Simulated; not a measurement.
Worked calculation: photoconductance decay in a wafer: bulk and surface recombination modes, and iron detection by pair splitting. Computed by a small Python program that keeps every step. Command: `OMP_NUM_THREADS=1 python calculate.py 3113489 3113490 out.jsonl pcd walk`. One thread of a shared host (Intel(R) Xeon(R) Processor @ 2.30GHz), about 0.01 s of CPU time with the checks. Intermediate numbers are printed to about 6 digits and carried at full precision; extremes and crossings named in words are read from the listed rows.

Both faces of the wafer have the same S; injection is low and all coefficients are constant. x runs from -W/2 to W/2.

Inputs (values chosen for the exercise, modelled on p-type silicon):

| quantity | value | unit |
|---|---|---|
| thickness W | 725 | micrometre |
| diffusivity D | 26.6 | cm^2/s |
| bulk lifetime tau_b without iron | 2200 | microsecond |
| surface recombination velocity S | 3.6 | cm/s |
| absorption coefficient alpha | 2700 | 1/cm |
| iron density [Fe] | 4.2e+10 | 1/cm^3 |
| electron cross section of Fe_i | 4.2e-15 | cm^2 |
| effective electron cross section of FeB | 2.8e-16 | cm^2 |
| thermal velocity v_th | 1.1e+07 | cm/s |
| boron density N_A | 6.5e+15 | 1/cm^3 |
| storage temperature T | 293 | K |

Constants: k_B = 8.617333262e-05 eV/K.

## Newton steps for the first mode

h = S W/(2 D). Solve f(b) = b sin b - h cos b = 0 from b = (pi/2) sqrt(h/(h + pi^2/4)), with f'(b) = (1 + h) sin b + b cos b; four steps.

h = 0.00490602

Steps:

| step | b | residual f(b) |
|---|---|---|
| 0 | 0.0699734 | -1.72434e-06 |
| 1 | 0.0699857 | 1.51197e-10 |
| 2 | 0.0699857 | 0 |
| 3 | 0.0699857 | 0 |
| 4 | 0.0699857 | 0 |

## Decay rates of the even modes

Even modes cos(a x) obey b tan b = S W/(2 D) with b = a W/2, odd modes sin(a x) obey -b cot b = S W/(2 D); each decays at the rate 1/tau_b + D a^2.

The first four even modes: b, surface rate and decay time:

| n | b_n | surface rate D a^2 (1/s) | decay time (microsecond) |
|---|---|---|---|
| 0 | 0.06999 | 9.91482e+01 | 1.80605e+03 |
| 1 | 3.14315 | 1.99985e+05 | 4.98904e+00 |
| 2 | 6.28397 | 7.99343e+05 | 1.25032e+00 |
| 3 | 9.42530 | 1.79827e+06 | 5.55948e-01 |

## Effective lifetime

tau_eff is the decay time of the first mode. The surface time is 1/(D a^2) of that mode; shortcuts for it are W/(2 S), W^2/(pi^2 D) and their sum, whose error is sum/surface time - 1.

tau_eff = 1806.05 microsecond

surface time = 10085.9 microsecond

W/(2 S) = 10069.4 microsecond

W^2/(pi^2 D) = 20.0214 microsecond

error of the sum = 0.0351885 %

tau_eff/tau_b = 0.820933

The surfaces are slow against diffusion, so W/(2 S) is the larger part. tau_eff is within 18 % of tau_b.

## Weights of the modes

Light from one face makes n(x, 0) proportional to exp(-alpha (x + W/2)). Only even modes carry the thickness average: weight c_n = [sin b/b] int n cos(a x) dx / (int cos^2(a x) dx x mean n), with int exp(-alpha (x + W/2)) cos(a x) dx = [alpha cos b (1 - E) + a sin b (1 + E)]/(alpha^2 + a^2), E = exp(-alpha W), and int cos^2 = W/2 + sin(2 b)/(2 a).

weights c_0 to c_5: 0.998416  0.000992  0.000247  0.000109  0.000061  0.000039

## The decay curve

Mean density = sum_n c_n exp(-t/tau_n) over 60 modes; the local decay time is -1/(d ln n/dt).

Decay:

| t / (W^2/(pi^2 D)) | t (microsecond) | mean density/start | local decay time (microsecond) |
|---|---|---|---|
| 0.02 | 0.4004 | 0.999367 | 932.17 |
| 0.05 | 1.0011 | 0.998806 | 1180.69 |
| 0.10 | 2.0021 | 0.998026 | 1365.51 |
| 0.20 | 4.0043 | 0.996659 | 1536.00 |
| 0.50 | 10.0107 | 0.993030 | 1722.36 |
| 1.00 | 20.0214 | 0.987427 | 1794.29 |
| 2.00 | 40.0428 | 0.976523 | 1805.84 |

The local decay time goes from 932 to 1810 microsecond against tau_eff = 1810. Early on higher modes speed the decay, so a fit must start late.

## Iron from pair splitting

Low-injection rates add: 1/tau = 1/tau_eff + v_th sigma [Fe], with sigma of FeB before and of Fe_i after the pairs are split; [Fe] = C (1/tau_after - 1/tau_before), C = 1/(v_th (sigma_i - sigma_FeB)); a 1 % change needs about [Fe] = 0.01 C/tau_eff. The value for FeB is an effective one that includes re-emission from its level.

lifetime with pairs = 1464.01 microsecond

lifetime after splitting = 400.947 microsecond

factor C = 2.31911e+13 microsecond/cm^3

drop of the lifetime = 72.6132 %

[Fe] for a 1 % change at this tau_eff = 1.28408e+08 1/cm^3

The other recombination paths cancel in the difference of rates, but they set how large the change is: 73 % is easy to see.

## Pairs form again

Association time tau_a = 5.7e5 (T/N_A) exp(0.66 eV/(k_B T)) s with T in K and N_A in 1/cm^3 (an empirical form); the unpaired share is exp(-t/tau_a).

tau_a = 96.4005 min

time until 5 % have paired = 296.682 s

time until 99 % have paired = 7.39901 h

Checks made by the program: Newton steps against bracketing (relative difference below 1e-10); sum of 400 weights (relative difference 5e-09).
